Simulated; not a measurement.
# Capacitances from the charging energies

Problem. A double dot with total capacitances C1, C2 and mutual capacitance Cm has EC1 = q^2 C2/(C1 C2 - Cm^2), EC2 = q^2 C1/(C1 C2 - Cm^2), ECm = q^2 Cm/(C1 C2 - Cm^2). Find C1, C2 and Cm.

Constants: q = 1.602176634e-19 C. Results are converted to the units shown.

EC1, EC2 and ECm (meV): 20.340516  19.557247  2.3742840

Solution. The capacitance matrix is q^2 times the inverse of the energy matrix.

C1 = 7.99 aF
C2 = 8.31 aF
Cm = 0.970 aF

Numbers from a small program (`OMP_NUM_THREADS=1 python calculate.py 2470006 2470007 out.jsonl`; about 0.01 s on one thread of a shared Intel Xeon 2.30GHz).
